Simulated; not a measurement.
Interface traps by the conductance method, a continuum of levels: one step of the calculation.

MOS capacitor on an n-type substrate; psi is the band bending, negative in depletion; only majority carriers are counted. The traps exchange electrons with the conduction band; their admittance lies in parallel with Cd, and that pair in series with Cox and Rs. w = 2 pi f.

Problem. What the bridge reads. Z = Rs + 1/(i w Cox) + 1/(Gp + i w Cp); the bridge reads 1/Z = Gm + i w Cm.

Parameters, values chosen for the exercise:
- Rs = 0.0045 ohm cm^2 (series resistance times area)
- f = 780 Hz (signal frequency)

Cox = 1817.4386 nF/cm^2
Gp/w = 2.0835457 nF/cm^2
Cp = 168.07907 nF/cm^2

Find: Cm; Gm/w.

Solution.

Cm = 153.85 nF/cm^2
Gm/w = 1.7462 nF/cm^2

Numbers from a small program (`OMP_NUM_THREADS=1 python calculate.py 2030160 2030161 out.jsonl`; about 0.02 s on one thread of a shared Intel Xeon 2.30GHz).
